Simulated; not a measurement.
Transient enhanced diffusion after implantation: plus-n interstitials, dissolving clusters and loss to the surface. Inputs raised by 5 %, one at a time. Computed by a small Python program. Command: `OMP_NUM_THREADS=1 python calculate.py 3009483 3009484 out.jsonl ted sens`. One thread of a shared host (Intel(R) Xeon(R) Processor @ 2.30GHz), about 0.01 s of CPU time with the checks.

The implant leaves n Q interstitials in clusters at depth R_p. While clusters last they hold the free interstitials at a supersaturation S = C_I/C_I*; interstitials drain to the surface, and the part f_I of the dopant diffusion that uses interstitials speeds up in proportion to S.

Inputs (values chosen for the exercise, modelled on indium in silicon):

| quantity | value | unit |
|---|---|---|
| dopant prefactor D0 | 0.725 | cm^2/s |
| dopant activation energy E | 3.6 | eV |
| interstitial share f_I of the diffusion | 0.8 | - |
| prefactor of D_I C_I* | 1e+26 | 1/(cm s) |
| activation energy of D_I C_I* | 4.95 | eV |
| prefactor S0 of the supersaturation | 7.7e-05 | - |
| energy E_S of the supersaturation | 1.48 | eV |
| implant dose Q | 8.9e+13 | 1/cm^2 |
| interstitials kept per ion n | 1 | - |
| depth of the damage R_p | 57 | nm |
| surface recombination length L_s | 15 | nm |
| starting width of the dopant profile sigma_0 | 3.3 | nm |
| anneal (peak) temperature T | 950 | C |
| hold time t | 2200 | s |

Anneal: isothermal.

Constants: k_B = 8.617333262e-05 eV/K.

Method:
- D* = D0 exp(-E/(k_B T)); D_I C_I* = P0 exp(-E_I/(k_B T)); S = 1 + S0 exp(E_S/(k_B T)); flux to the surface J = D_I C_I* (S - 1)/(R_p + L_s); D/D* = f_I S + (1 - f_I)/S, taking vacancies as depleted to 1/S. 1 nm = 1e-7 cm.
- Temperatures in kelvin are T(C) + 273.15.
- The clusters last tau = n Q/J. If they dissolve fully at this T, the extra budget is (D/D* - 1) D* tau.
- Isothermal: T is constant for the time t. Integrate dN/dt = -J while N > 0 from N = n Q, and d(Dt)/dt = D* (D/D*) while N > 0, D* afterwards; sigma^2 = sigma_0^2 + 2 (Dt).

Runs:

| input moved | from | to | final width sigma (nm) | duration tau (s) | extra budget if complete (cm^2) | enhancement D/D* |
|---|---|---|---|---|---|---|
| base run | - | - | 27.386 | 16.511 | 1.3536e-12 | 78.011 |
| dopant prefactor D0 (cm^2/s) | 0.725 | 0.76125 | 28.053 | 16.511 | 1.4212e-12 | 78.011 |
| prefactor of D_I C_I* (1/(cm s)) | 1e+26 | 1.05e+26 | 27.150 | 15.725 | 1.2891e-12 | 78.011 |
| prefactor S0 of the supersaturation | 7.7e-05 | 8.085e-05 | 27.387 | 15.725 | 1.3537e-12 | 81.871 |
| surface recombination length L_s (nm) | 15 | 15.75 | 27.438 | 16.683 | 1.3677e-12 | 78.011 |
| hold time t (s) | 2200 | 2310 | 27.810 | 16.511 | 1.3536e-12 | 78.011 |
| starting width of the dopant profile sigma_0 (nm) | 3.3 | 3.465 | 27.406 | 16.511 | 1.3536e-12 | 78.011 |

Exponents ln(y'/y) / ln(x'/x):

| input | final width sigma | duration tau | extra budget if complete | enhancement D/D* |
|---|---|---|---|---|
| dopant prefactor D0 | 0.493 | 0.000 | 1.000 | 0.00 |
| prefactor of D_I C_I* | -0.178 | -1.000 | -1.000 | 0.00 |
| prefactor S0 of the supersaturation | 0.000 | -1.000 | 0.002 | 0.99 |
| surface recombination length L_s | 0.038 | 0.212 | 0.212 | 0.00 |
| hold time t | 0.315 | 0.000 | 0.000 | 0.00 |
| starting width of the dopant profile sigma_0 | 0.015 | 0.000 | 0.000 | 0.00 |

Which inputs matter most for each result?

Among the inputs moved here: final width sigma answers most in size to dopant prefactor D0 (exponent +0.493), next to hold time t (+0.315); its exponent is below 0.0005 for prefactor S0 of the supersaturation. Duration tau answers most in size to prefactor of D_I C_I* (exponent -1.000), and about equally to prefactor S0 of the supersaturation (-1.000); its exponent is below 0.0005 for dopant prefactor D0, hold time t, starting width of the dopant profile sigma_0. Its exponent -1.000 in prefactor S0 of the supersaturation: the flux follows S. extra budget if complete answers most in size to dopant prefactor D0 (exponent +1.000), and about equally to prefactor of D_I C_I* (-1.000); its exponent is below 0.0005 for hold time t, starting width of the dopant profile sigma_0. Its exponent -1.000 in prefactor of D_I C_I*: faster interstitial transport shortens the transient. Its exponent +0.002 in prefactor S0 of the supersaturation: a higher S acts more strongly but for a shorter time. Enhancement D/D* answers most in size to prefactor S0 of the supersaturation (exponent +0.990); its exponent is below 0.0005 for dopant prefactor D0, prefactor of D_I C_I*, surface recombination length L_s, hold time t, starting width of the dopant profile sigma_0.

Caution (all rows): at doses this high heavy ions amorphise the silicon, boron forms immobile clusters with interstitials, and loops may form; each changes the number of interstitials released. Caution (all rows): a constant S is a simplification: real clusters ripen, so S falls during the anneal; extrinsic diffusion, dopant clustering and the effect of the surface on the dopant profile are ignored.
